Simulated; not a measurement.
# Silicon, its oxide and volatile SiO: active and passive oxidation, oxide removal in vacuum and hydrogen, step by step

A worked calculation. Computed by a small Python program that keeps every step. Command: `OMP_NUM_THREADS=1 python calculate.py 3030007 3030008 out.jsonl sioeq walk`. One thread of a shared host (Intel(R) Xeon(R) Processor @ 2.30GHz), about 0.01 s of CPU time with the checks. Intermediate numbers are printed to about 5 digits and carried at full precision; extremes and crossings named in words are read from the listed rows.

Ideal gases, pure solids, standard pressure 1e5 Pa; N_Si = 49.9 atoms/nm^3, N_ox = 22.1 SiO2/nm^3, masses SiO 44.085 u and O2 31.998 u.

Inputs (values chosen for the exercise, modelled on the Si-O-H system): dH of Si + SiO2 -> 2 SiO(g) = 688.6 kJ/mol; dS of Si + SiO2 -> 2 SiO(g) = 341 J/(mol K); temperature T = 1200 K; total pressure p = 1 Pa; oxidant fraction y = 2000 ppm; sticking coefficient s = 0.01; oxide thickness d = 2 nm; evaporation coefficient alpha of SiO = 0.0038.

Ambient: O2 at low pressure (molecular flow).

Constants: R = 8.314462618 J/(mol K); u = 1.6605390666e-27 kg; k_B = 1.380649e-23 J/K; e = 1.602176634e-19 C; N_A = 6.02214076e+23 1/mol.

## SiO pressure over Si and SiO2

At the Si/SiO2 contact p_eq(SiO) = 1e5 Pa x exp[-(dH - T dS)/(2 R T)]. Free evaporation: flux = alpha p_eq/sqrt(2 pi M k_B T); two SiO remove one SiO2, so the oxide thins at flux/(2 N_ox).

p_eq(SiO) = 0.083011 Pa

evaporation flux = 3.6135 1/(nm^2 s)

thinning rate = 0.081753 nm/s

time to remove the oxide in vacuum = 24.464 s

p_eq rises a decade for each 80 K. Caution: real oxides go by voids that nucleate and spread, which takes longer than uniform thinning.

## Active or passive

At the Si/SiO2 contact p_eq(SiO) = 1e5 Pa x exp[-(dH - T dS)/(2 R T)]. Molecular flow: each O2 that sticks makes two SiO. The surface stays bare (active) while 2 s p_ox/sqrt(M_O2) < alpha p_eq/sqrt(M_SiO), so p_c = alpha p_eq sqrt(M_O2/M_SiO)/(2 s). Etch rate when active = 2 s x flux of O2/N_Si. p_ox = y p.

oxidant pressure p_ox = 0.002 Pa

critical pressure p_c = 0.013437 Pa

p_ox/p_c = 0.14884

etch rate at min(p_ox, p_c) = 0.64670 nm/min

temperature above which the surface stays bare = 1137.2 K

Active: the surface is free of oxide and is etched in step with the oxidant pressure.

## Removing the oxide in this ambient

The net loss of SiO is the evaporation flux alpha p_eq/sqrt(2 pi M k_B T) times (1 - p_ox/p_c); time = 2 N_ox d/flux; none if the net flux is not positive (shown as 0).

net flux of SiO = 3.0757 1/(nm^2 s)

bake time = 28.742 s

The bake takes 1.2 times as long as in vacuum.

## The boundary against temperature

The formulas are those given above.

Boundary:
```
T (K)  p_eq(SiO) (Pa)    p_c (Pa)  largest etch rate, at p_ox = p_c (nm/min)  state at p_ox
973        2.6470e-05  4.2847e-06                                 1.5386e-03        passive
1048       5.5654e-04  9.0087e-05                                 3.1171e-02        passive
1123       7.7903e-03  1.2610e-03                                 4.2150e-01        passive
1198       7.8364e-02  1.2685e-02                                 4.1051e+00         active
1273       6.0055e-01  9.7211e-02                                 3.0519e+01         active
1348       3.6691e+00  5.9392e-01                                 1.8120e+02         active
1423       1.8523e+01  2.9984e+00                                 8.9033e+02         active
1498       7.9518e+01  1.2872e+01                                 3.7252e+03         active
```

From 973 to 1498 K the tolerated oxidant rises by 6.5 decades, with the slope dH/2 = 3.57 eV. The given ambient is active in 5 of the eight rows. At 973 K a bare surface needs under 4.3e-6 Pa of oxidant, which is why cool epitaxy needs ultraclean gas, low pressure or high vacuum. Caution: above about 1 Pa the flow is no longer molecular, so the hottest rows are out of range.

Checks made by the program: van 't Hoff slope (relative difference below 1e-10).
